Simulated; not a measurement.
Inputs raised by 5 %, one at a time: photoconductance decay in a wafer: bulk and surface recombination modes, and iron detection by pair splitting. Computed by a small Python program. Command: `OMP_NUM_THREADS=1 python calculate.py 3110423 3110424 out.jsonl pcd sens`. One thread of a shared host (Intel(R) Xeon(R) Processor @ 2.30GHz), about 0.03 s of CPU time with the checks.

Both faces of the wafer have the same S; injection is low and all coefficients are constant. x runs from -W/2 to W/2.

Inputs (values chosen for the exercise, modelled on p-type silicon): thickness W = 300 micrometre; diffusivity D = 28 cm^2/s; bulk lifetime tau_b without iron = 2700 microsecond; surface recombination velocity S = 38 cm/s; iron density [Fe] = 1.2e+10 1/cm^3; electron cross section of Fe_i = 7.6e-15 cm^2; effective electron cross section of FeB = 3.5e-16 cm^2; thermal velocity v_th = 1.1e+07 cm/s; boron density N_A = 1.1e+15 1/cm^3; storage temperature T = 293 K.

Constants: k_B = 8.617333262e-05 eV/K.

Method:
- Even modes cos(a x) obey b tan b = S W/(2 D) with b = a W/2, odd modes sin(a x) obey -b cot b = S W/(2 D); each decays at the rate 1/tau_b + D a^2.
- tau_eff is the decay time of the first mode. The surface time is 1/(D a^2) of that mode; shortcuts for it are W/(2 S), W^2/(pi^2 D) and their sum, whose error is sum/surface time - 1.
- Low-injection rates add: 1/tau = 1/tau_eff + v_th sigma [Fe], with sigma of FeB before and of Fe_i after the pairs are split; [Fe] = C (1/tau_after - 1/tau_before), C = 1/(v_th (sigma_i - sigma_FeB)); a 1 % change needs about [Fe] = 0.01 C/tau_eff. The value for FeB is an effective one that includes re-emission from its level.
- Association time tau_a = 5.7e5 (T/N_A) exp(0.66 eV/(k_B T)) s with T in K and N_A in 1/cm^3 (an empirical form); the unpaired share is exp(-t/tau_a).

Runs:
```
input moved                                        from         to  tau_eff (microsecond)  surface time (microsecond)  drop of the lifetime (%)  tau_a (min)
base run                                              -          -                  346.4                       397.4                     24.60        569.6
thickness W (micrometre)                            300        315                  361.5                       417.4                     25.39        569.6
diffusivity D (cm^2/s)                               28       29.4                  346.3                       397.3                     24.60        569.6
surface recombination velocity S (cm/s)              38       39.9                  332.1                       378.6                     23.84        569.6
iron density [Fe] (1/cm^3)                      1.2e+10   1.26e+10                  346.4                       397.4                     25.50        569.6
electron cross section of Fe_i (cm^2)           7.6e-15   7.98e-15                  346.4                       397.4                     25.56        569.6
effective electron cross section of FeB (cm^2)  3.5e-16  3.675e-16                  346.4                       397.4                     24.54        569.6
storage temperature T (K)                           293     307.65                  346.4                       397.4                     24.60        172.3
```

Exponents ln(y'/y) / ln(x'/x):
```
input                                    tau_eff  surface time  drop of the lifetime    tau_a
thickness W                                0.875         1.007                 0.646    0.000
diffusivity D                             -0.006        -0.007                -0.004    0.000
surface recombination velocity S          -0.868        -0.993                -0.648    0.000
iron density [Fe]                          0.000         0.000                 0.737    0.000
electron cross section of Fe_i             0.000         0.000                 0.784    0.000
effective electron cross section of FeB    0.000         0.000                -0.050    0.000
storage temperature T                      0.000         0.000                 0.000  -24.512
```

Among the inputs moved here: tau_eff answers most in size to thickness W (exponent +0.875), and about equally to surface recombination velocity S (-0.868); its exponent is below 0.0005 for iron density [Fe], electron cross section of Fe_i, effective electron cross section of FeB, storage temperature T. surface time answers most in size to thickness W (exponent +1.007), and about equally to surface recombination velocity S (-0.993); its exponent is below 0.0005 for iron density [Fe], electron cross section of Fe_i, effective electron cross section of FeB, storage temperature T. Its exponent +1.007 in thickness W: slow surfaces, W/(2 S). Its exponent -0.993 in surface recombination velocity S: slow surfaces, W/(2 S). Drop of the lifetime answers most in size to electron cross section of Fe_i (exponent +0.784), next to iron density [Fe] (+0.737); its exponent is below 0.0005 for storage temperature T. tau_a answers most in size to storage temperature T (exponent -24.512); its exponent is below 0.0005 for thickness W, diffusivity D, surface recombination velocity S, iron density [Fe], electron cross section of Fe_i, effective electron cross section of FeB.

Extremes, crossings and ranges named in words are read from the listed rows.
